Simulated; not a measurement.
## Capacitances from the charging energies

Question. A double dot with total capacitances C1, C2 and mutual capacitance Cm has EC1 = q^2 C2/(C1 C2 - Cm^2), EC2 = q^2 C1/(C1 C2 - Cm^2), ECm = q^2 Cm/(C1 C2 - Cm^2). Find C1, C2 and Cm.

Constants: q = 1.602176634e-19 C. Results are converted to the units shown.

EC1, EC2 and ECm (meV): [11.351970, 19.077887, 4.6284857]

Answer. The capacitance matrix is q^2 times the inverse of the energy matrix.

C1 = 15.7 aF
C2 = 9.32 aF
Cm = 3.80 aF

Numbers from a small program (`OMP_NUM_THREADS=1 python calculate.py 2470014 2470015 out.jsonl`; about 0.01 s on one thread of a shared Intel Xeon 2.30GHz).
